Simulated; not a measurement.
# Thermodynamics of metal silicides: hull, first phase, silicon consumed, nucleation and stability against SiO2, step by step

A worked calculation. Computed by a small Python program that keeps every step. Command: `OMP_NUM_THREADS=1 python calculate.py 3027438 3027439 out.jsonl silphase walk`. One thread of a shared host (Intel(R) Xeon(R) Processor @ 2.30GHz), about 0.01 s of CPU time with the checks. Intermediate numbers are printed to about 7 digits and carried at full precision; extremes and crossings named in words are read from the listed rows.

Entropies of formation of the solids are neglected, so heats stand for free energies. Si fractions: M2Si 0.3333, MSi 0.5000, MSi2 0.6667.

Inputs (values chosen for the exercise, of the order of those of cobalt silicides for heats and volumes only): heat of formation of M2Si = -37.5 kJ/mol atoms; heat of formation of MSi = -48.6 kJ/mol atoms; heat of formation of MSi2 = -35 kJ/mol atoms; molar volume of M = 6.67 cm^3/mol; molar volume of Si = 12.06 cm^3/mol; Si fraction x_e at the lowest liquidus = 0.17; metal thickness t = 13 nm; silicon available t_Si = 11 nm; change of interface energy gamma = 0.27 J/m^2; temperature T = 950 K; dG of SiO2 at 900 K per mole of O2 = -750 kJ/mol; dG of the oxide of M at 900 K per mole of O2 = -335 kJ/mol.

Phases: M2Si, MSi, MSi2.

volumes of the three phases per mole of M (cm^3/mol): [9.66, 13.2, 23.3]

resistivities of the three phases (microohm cm): [65, 11, 25]

Constants: e = 1.602176634e-19 C; k_B = 8.617333262e-05 eV/K.

## Which phases are stable

A phase is stable if it lies below every straight line between a phase on its left and one on its right (M and Si at zero). Distance = its heat less the lowest such line, negative for a stable phase.

distance to the lowest tie line (kJ/mol atoms): M2Si -5.10, MSi -12.35, MSi2 -2.60

All three are stable.

## First phase

Effective heat of formation: at the interface the mixture has the Si fraction x_e; the limiting element scales the heat, H_eff = H x_e/x if x_e < x, H (1 - x_e)/(1 - x) otherwise. The rule names the most negative as the first phase; its restriction to congruently melting phases is left out here.

H_eff (kJ/mol atoms): M2Si -19.125, MSi -16.524, MSi2 -8.925

most negative H_eff = -19.125 kJ/mol atoms

The rule picks M2Si, ahead of MSi by 2.6 kJ/mol; it is not the phase with the most negative heat itself. The rule is empirical and ignores nucleation barriers.

## Thickness, silicon consumed, volume change, sheet resistance

Per phase M_a Si_b, for ample silicon (not limited to t_Si): silicide thickness = t V/V_M; silicon consumed = t (b/a) V_Si/V_M; net volume change = V/(V_M + (b/a) V_Si) - 1; the top surface lies (silicide thickness - silicon consumed) above the old interface; sheet resistance = resistivity/thickness.

Films:
```
phase  thickness (nm)  Si consumed (nm)  volume change (%)  top above old interface (nm)  sheet resistance (ohm)
M2Si         18.82759          11.75262          -23.93701                      7.074963                34.52381
MSi          25.72714          23.50525          -29.52483                      2.221889                 4.27564
MSi2         45.41229          47.01049          -24.32608                     -1.598201                 5.50512
```

silicon consumed by MSi = 23.50525 nm

sheet resistance of MSi = 4.275641 ohm

For a given sheet resistance the silicon consumed goes as resistivity x (b/a)/V: M2Si 3.36, MSi 0.833, MSi2 2.15. It is least for MSi, which matters on shallow junctions and thin silicon. All three reactions shrink the total volume.

## End state on a thin silicon layer

Overall Si fraction x0 = (t_Si/V_Si)/(t_Si/V_Si + t/V_M). In equilibrium the two stable phases that bracket x0 share the atoms by the lever rule.

overall Si fraction x0 = 0.3187921

End state: M + M2Si

share of atoms in the Si-richer phase = 0.9563763

## Nucleation of MSi2 from MSi and Si

Where free silicon remains, MSi + Si -> MSi2 gains dH = 3 H(MSi2) - 2 H(MSi) per mole of M; per volume dG = |dH|/V(MSi2); r* = 2 gamma/dG, W* = 16 pi gamma^3/(3 dG^2). For comparison the same with MSi forming from the elements, 2 |H(MSi)|/V(MSi).

dH of the reaction = -7.8 kJ/mol M

driving force = 0.3347639 kJ/cm^3

critical radius = 1.613077 nm

barrier W* = 18.36759 eV

W*/(k_B T) = 224.3653

barrier for MSi from the elements = 0.03796163 eV

The barrier is 480 times that of MSi from the elements, since little energy is left to gain: homogeneous nucleation is out of reach, and only sites that cut the interface energy (grain boundaries, triple junctions) can start it.

## Metal on SiO2

Per mole of O2: M + SiO2 -> oxide of M + (1/b) M_a Si_b has dG = G(oxide of M) - G(SiO2) + ((a + b)/b) H for each silicide; without silicide the last term is absent.

dG without silicide = 415 kJ/mol O2

dG with silicide (kJ/mol O2): M2Si 302.5, MSi 317.8, MSi2 362.5

lowest dG = 302.5 kJ/mol O2

The metal is stable on SiO2 (a tie line joins them), which helps in self-aligned silicide steps; adhesion to the oxide is then often poor.

## First phase against the interface composition

The formulas are those given above.

H_eff (kJ/mol atoms):
```
x_e       M2Si      MSi    MSi2  first phase
0.10  -11.2500   -9.720   -5.25         M2Si
0.20  -22.5000  -19.440  -10.50         M2Si
0.30  -33.7500  -29.160  -15.75         M2Si
0.36  -36.0000  -34.992  -18.90         M2Si
0.42  -32.6250  -40.824  -22.05          MSi
0.48  -29.2500  -46.656  -25.20          MSi
0.54  -25.8750  -44.712  -28.35          MSi
0.60  -22.5000  -38.880  -31.50          MSi
0.66  -19.1250  -33.048  -34.65         MSi2
0.75  -14.0625  -24.300  -26.25         MSi2
```

Each phase is a triangle with its apex at its own composition. In order of x_e the first phase is M2Si, then MSi, then MSi2. On either side of all three the ranking is that of H/x (Si-poor) or H/(1 - x) (Si-rich).

Checks made by the program: conservation of silicon atoms (relative difference below 1e-10).
